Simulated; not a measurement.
k.p theory built from an empirical-pseudopotential calculation at Gamma: sweeps and comparisons. A value that a table varies takes the place of the one given here.

Empirical pseudopotential on the fcc lattice, atoms at +/- tau, tau = a (1,1,1)/8, no spin-orbit coupling. H(G,G') = c (2 pi/a)^2 |k + G|^2 delta + VS(q) cos(q.tau) + i VA(q) sin(q.tau), q = G - G', c = hbar^2/2m0; k and G in units of 2 pi/a; VS at |q|^2 = 3, 8, 11 and VA at 3, 4, 11, in rydberg, zero elsewhere. The basis is fixed: all 65 G with |G|^2 up to Gcut. Energies are counted from the fourth level at Gamma.

k.p in the lowest n states at Gamma: H_nm = (E_n + c k^2) delta + 2 c k.<n|G|m>, k in 1/angstrom; with all states of the basis it is exact.

Empirical pseudopotential on the fcc lattice, atoms at +/- tau, tau = a (1,1,1)/8, no spin-orbit coupling. H(G,G') = c (2 pi/a)^2 |k + G|^2 delta + VS(q) cos(q.tau) + i VA(q) sin(q.tau), q = G - G', c = hbar^2/2m0; k and G in units of 2 pi/a; VS at |q|^2 = 3, 8, 11 and VA at 3, 4, 11, in rydberg, zero elsewhere. The basis holds all G with |G|^2 up to a cut-off. Energies are counted from the fourth level at Gamma.

For a multiplet A of d_A states, W(B) = (4 c/(3 d_A)) sum over n in A, m in B and i = x, y, z of |<n|G_i|m>|^2 (G in 1/angstrom, <n|G_i|m> = sum_G c_n(G)* G_i c_m(G)); the mean inverse mass of A is 1 + sum_B W(B)/(E_A - E_B). Multiplets with W = 0 are left out.

Valence parameters: D(u) = c + 4 c^2 sum_m <n|u.G|m><m|u.G|n'>/(0 - E_m) on the valence triplet, in units of c, has eigenvalues L, M, M along [100] and (L + 2M + 2N)/3, (L + 2M - N)/3 twice along [111]; g1 = -(L + 2M)/3, g2 = -(L - M)/6, g3 = -N/6.

Constants: hbar^2/2m0 = 3.80998211 eV angstrom^2; Ry = 13.60569312 eV.

Inputs chosen for the exercise (near those of GaAs; not measured data): a = 5.634 angstrom (lattice constant); VS = (-0.237, 0.01, 0.062) Ry (symmetric form factors); VA = (0.071, 0.05, 0.011) Ry (antisymmetric form factors); Gcut = 16 (2 pi/a)^2 (largest |G|^2 of the fixed basis); VS3 = -0.237 Ry; VS8 = 0.01 Ry; VS11 = 0.062 Ry; VA3 = 0.071 Ry; VA4 = 0.05 Ry; VA11 = 0.011 Ry.

## How many bands a k.p model needs: band 4 from Gamma to X

Band 4 (counted from below) at k = f (1, 0, 0) 2 pi/a; n ends on whole multiplets.

Energies (eV):
```
f       n = 8  n = 15  n = 27  n = 65 (exact)
0.000   0.000   0.000   0.000           0.000
0.125  -0.143  -0.146  -0.148          -0.148
0.250  -0.481  -0.500  -0.511          -0.511
0.375  -0.866  -0.925  -0.949          -0.950
0.500  -1.203  -1.326  -1.370          -1.372
0.625  -1.448  -1.653  -1.724          -1.729
0.750  -1.576  -1.880  -1.986          -1.994
0.875  -1.576  -1.991  -2.142          -2.155
1.000  -1.441  -1.978  -2.184          -2.205
```

With n = 8 the band stays within 0.05 eV of the exact one up to f = 0.250 (error at X: +0.764 eV). With n = 15 the band stays within 0.05 eV of the exact one up to f = 0.500 (error at X: +0.227 eV). With n = 27 the band stays within 0.05 eV of the exact one over the whole line (error at X: +0.021 eV). A smaller basis can only raise a level.

## Convergence with the plane-wave basis

E_s is the lowest empty singlet, Ep its W to the valence triplet, m its mass.

Results:
```
cut-off  plane waves  E_s (eV)  Ep (eV)  m (m0)    g1    g2    g3
8                 27     1.420    17.99  0.0734  5.75  1.78  2.49
11                51     1.444    18.33  0.0733  5.72  1.87  2.43
12                59     1.484    18.33  0.0752  5.68  1.79  2.40
16                65     1.483    18.35  0.0751  5.70  1.79  2.40
19                89     1.482    18.34  0.0750  5.70  1.79  2.40
20               113     1.487    18.34  0.0753  5.69  1.78  2.40
24               137     1.488    18.34  0.0753  5.69  1.78  2.40
```

Against the last row, E_s errs most, by -0.068 eV, at cut-off 8, and by -0.001 eV in the last row but one. Ep varies by 2.0 % over the table and m by 2.7 %: the mass, near E_s/Ep, inherits the errors of both. Local form factors fix the converged values only roughly. The gap is a difference of two levels, so it need not converge steadily, and here it does not.

## What each form factor does (empirical-pseudopotential levels)

Lowest empty singlet and triplet at Gamma and the valence width there (fixed basis); lowest empty level at X = (1,0,0) and L = (1/2,1/2,1/2) from the valence top, these levels and that top with all |k + G|^2 up to 21. Singlet and triplet count orbital degeneracy. VS3 is VS at |q|^2 = 3, and so on. The row for a keeps the form factors fixed, so it is no model of a real expansion, which changes them too. Each row changes one parameter from the base and keeps the others.

Results:
```
case               singlet (eV)  triplet (eV)  X (eV)  L (eV)  width (eV)
base                      1.483         4.559   1.949   1.793      12.287
a = 5.69 angstrom         1.525         4.583   2.083   1.878      12.024
VS3 = -0.227 Ry           1.497         4.426   1.693   1.684      12.297
VS8 = 0.02 Ry             1.931         4.473   1.977   1.997      12.147
VS11 = 0.072 Ry           1.983         4.724   2.197   2.120      12.088
VA3 = 0.081 Ry            1.576         4.675   2.149   1.880      12.319
VA4 = 0.06 Ry             1.495         4.745   1.939   1.957      12.321
VA11 = 0.021 Ry           1.246         4.547   1.823   1.710      12.373
```

The largest shifts from the base row, up to three for each result and ties (the steps differ in size, so this ranks the rows, not the parameters). singlet (eV): VS11 +0.500, VS8 +0.448, VA11 -0.237. triplet (eV): VA4 +0.185, VS11 +0.165, VS3 -0.134. X (eV): VS3 -0.256, VS11 +0.248, VA3 +0.200. L (eV): VS11 +0.327, VS8 +0.203, VA4 +0.164. width (eV): a -0.262, VS11 -0.198, VS8 -0.140.

(a small program, `OMP_NUM_THREADS=1 python calculate.py 1081320 1081321 out.jsonl`, Intel(R) Xeon(R) Processor @ 2.30GHz, 1 thread, shared host, about 0.3 s.)
